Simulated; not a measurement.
# Image-sensor pixel with a pinned photodiode, signal and noise: effect of the temperature

A buried n layer between a heavily doped p+ surface layer and a p layer is emptied into a floating diffusion, read through a source follower with correlated double sampling (reset noise cancelled). One-dimensional abrupt junctions; no blooming, lag or crosstalk.

Nc and Nv are given at 293 K and scale as (T/293 K)^1.5; all else is fixed. With k = 1 + Nn/Np, the two depletion regions meet at depth x = a sqrt(k)/(1 + sqrt(k)) from the p+ side; pinning voltage Vp = q Nn x^2/(2 eps0 eps_r) - Vb. Electrons in the diode at zero bias: Nn A [a - x0 (1 + 1/sqrt(k))], x0 = sqrt(2 eps0 eps_r Vb/(q Nn)). Floating-diffusion limit Cf dV/q; full well FW is the smaller of the two; conversion gain CG = q As/Cf; read noise in electrons vn/CG. QE = (1 - Rf)[exp(-al x1) - exp(-al x2)]. ni = sqrt(Nc Nv) exp(-Eg/(2 Vt)), Eg in volts; dark rates ni Wd A/tg (generation) and Jd ni^2 A (diffusion). Signal S = QE Ph; variance = S + dark rate x ti + (vn/CG)^2 + (pr S)^2; SNR = 20 log10(S/noise); dynamic range 20 log10(FW/noise at S = 0).

Parameters, values chosen for the exercise; material values close to those of silicon: band gap Eg = 1.14 eV; relative permittivity of the semiconductor eps_r = 11.9; conduction-band density of states at the reference temperature Nc = 2.7e19 cm^-3; valence-band density of states at the reference temperature Nv = 2.54e19 cm^-3; photodiode area A = 2.7 um^2; doping of the buried n layer Nn = 6.7e16 cm^-3; thickness of that layer a = 300 nm; doping of the p layer below Np = 3.3e15 cm^-3; built-in voltage Vb = 0.8 V; floating-diffusion capacitance Cf = 1.7 fF; usable swing of the floating diffusion dV = 0.7 V; source-follower gain As = 0.81; read noise at the output vn = 130 uV; absorption coefficient (light near 750 nm) al = 0.133 1/um; optical loss before the silicon Rf = 0.06; dead layer x1 = 0.15 um; depth of collection x2 = 6 um; generation lifetime tg = 0.012 s; depleted depth Wd = 1.9 um; diffusion dark flux per ni^2 Jd = 1.6e7 x 1e-20 cm^4/s; gain non-uniformity pr = 1.1 %; exposure ti = 33 ms; photons on the photodiode per exposure Ph = 130.

Constants: q = 1.602176634e-19 C, kB = 1.380649e-23 J/K, Vt = kB T/q, eps0 = 8.8541878128e-14 F/cm where lengths are in cm. Results are converted to the units shown.

The same in every row: Vp (V) = 2.297; FW (electrons) = 7427; read noise (electrons) = 1.703; QE = 0.4982.

Results:
```
T (K)	dark rate (electrons/s)	SNR (dB)	dynamic range (dB)
253	0.03975	17.89	72.79
268	0.1879	17.89	72.78
283	0.7643	17.89	72.76
298	2.795	17.89	72.66
328	35.80	17.82	71.31
343	144.2	17.60	68.57
358	626.4	16.74	63.69
```

Estimate the missing row, T = 313 K.

Computed row:
```
T (K)	dark rate (electrons/s)	SNR (dB)	dynamic range (dB)
313	9.799	17.87	72.33
```

With this row back in the table: As T goes from 253 to 358 K, the SNR falls from 17.9 to 16.7 dB and the dynamic range falls from 72.8 to 63.7 dB. The dark rate rises from 0.0398 to 626 electrons/s; it doubles every 6.7 K between the first two rows and every 7.1 K between the last two. In every row Vp passes 2 V, too high to empty the diode fully into a floating diffusion at usual supplies.

Computed by a small program: `OMP_NUM_THREADS=1 python calculate.py 2630127 2630128 out.jsonl`, one thread of a shared Intel Xeon 2.30GHz, about 0.01 s for the whole run.
